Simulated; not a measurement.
# Inputs raised by 2 %, one at a time

Model: liquidus of a compound AB in a simple-solution melt, liquid-phase epitaxy and vapour pressures. Computed by a small Python program. Command: `OMP_NUM_THREADS=1 python calculate.py 3001266 3001267 out.jsonl liq35 sens`. One thread of a shared host (Intel(R) Xeon(R) Processor @ 2.30GHz), about 0.03 s of CPU time with the checks.

x is the atom fraction of B in the melt. The melt is a simple solution: R T ln gamma_B = W (1 - x)^2, R T ln gamma_A = W x^2, W = a + b T. The solid AB is stoichiometric.

Inputs (values chosen for the exercise, modelled on GaAs for the melt):

| quantity | value | unit |
|---|---|---|
| melting point T_F | 1511 | K |
| entropy of fusion S_F | 71.1 | J/(mol K) |
| interaction a | 21.6 | kJ/mol |
| interaction slope b | -37.4 | J/(mol K) |
| saturation temperature T | 1104 | K |
| molar volume of the melt V_L | 12.1 | cm^3/mol |
| lattice constant a0 | 5.653 | angstrom |
| heat of evaporation of A | 246 | kJ/mol |
| entropy of evaporation of A | 108 | J/(mol K) |
| heat of evaporation of B as (1/2) B2 | 76.3 | kJ/mol |
| entropy of evaporation of B as (1/2) B2 | 60 | J/(mol K) |

Constants: R = 8.314462618 J/(mol K); N_A = 6.02214076e+23 1/mol; k_B = 8.617333262e-05 eV/K.

Method:
- Liquidus (Vieland): f(x) = R T ln[4 x (1 - x)] + 2 W (1/2 - x)^2 + S_F (T_F - T) = 0.
- Newton steps with f' = (1 - 2x)[R T/(x (1 - x)) - 2 W], from the dilute estimate x = (1/4) exp[-(S_F (T_F - T) + W/2)/(R T)]; stop below 1e-13; f under 1e-6 shown as 0.
- dx/dT = -(df/dT)/f', df/dT = R ln[4 x (1 - x)] + 2 b (1/2 - x)^2 - S_F, f' = (1 - 2x)[R T/(x (1 - x)) - 2 W]. Concentrations: C_L = x N_A/V_L in the melt, C_S = 4/a0^3 in the solid; m = dT/dC_L.
- Over the A-rich liquidus: p_A = gamma_A (1 - x) exp(S_A/R - H_A/(R T)), p_B2 = [gamma_B x exp(S_B/R - H_B/(R T))]^2, in bar. Free evaporation is congruent while the A flux over this liquidus is at least the B flux; with A and B2 taken as equal in mass for the estimate, T_c solves p_A = 2 p_B2.

Runs:

| input moved | from | to | solubility x | dx/dT (1/K) | apparent heat of solution k_B T^2 d ln x/dT (eV) | congruent temperature T_c (K) |
|---|---|---|---|---|---|---|
| base run | - | - | 0.02854 | 3.035e-04 | 1.117 | 1001 |
| melting point T_F (K) | 1511 | 1541.22 | 0.02297 | 2.529e-04 | 1.156 | 1044 |
| entropy of fusion S_F (J/(mol K)) | 71.1 | 72.522 | 0.02693 | 2.930e-04 | 1.143 | 1015 |
| interaction a (kJ/mol) | 21.6 | 22.032 | 0.02800 | 2.994e-04 | 1.123 | 997 |
| interaction slope b (J/(mol K)) | -37.4 | -38.148 | 0.02961 | 3.124e-04 | 1.108 | 1009 |
| saturation temperature T (K) | 1104 | 1126.08 | 0.03584 | 3.580e-04 | 1.091 | 1001 |
| molar volume of the melt V_L (cm^3/mol) | 12.1 | 12.342 | 0.02854 | 3.035e-04 | 1.117 | 1001 |

Exponents ln(y'/y) / ln(x'/x):

| input | solubility x | dx/dT | apparent heat of solution k_B T^2 d ln x/dT | congruent temperature T_c |
|---|---|---|---|---|
| melting point T_F | -10.965 | -9.220 | 1.744 | 2.087 |
| entropy of fusion S_F | -2.938 | -1.784 | 1.154 | 0.696 |
| interaction a | -0.976 | -0.697 | 0.278 | -0.210 |
| interaction slope b | 1.849 | 1.463 | -0.385 | 0.364 |
| saturation temperature T | 11.495 | 8.329 | -1.165 | 0.000 |
| molar volume of the melt V_L | 0.000 | 0.000 | 0.000 | 0.000 |

Which inputs matter most for each result?

Among the inputs moved here: solubility x answers most in size to saturation temperature T (exponent +11.495), next to melting point T_F (-10.965); its exponent is below 0.0005 for molar volume of the melt V_L. dx/dT answers most in size to melting point T_F (exponent -9.220), next to saturation temperature T (+8.329); its exponent is below 0.0005 for molar volume of the melt V_L. apparent heat of solution k_B T^2 d ln x/dT answers most in size to melting point T_F (exponent +1.744), next to saturation temperature T (-1.165); its exponent is below 0.0005 for molar volume of the melt V_L. congruent temperature T_c answers most in size to melting point T_F (exponent +2.087), next to entropy of fusion S_F (+0.696); its exponent is below 0.0005 for saturation temperature T, molar volume of the melt V_L.
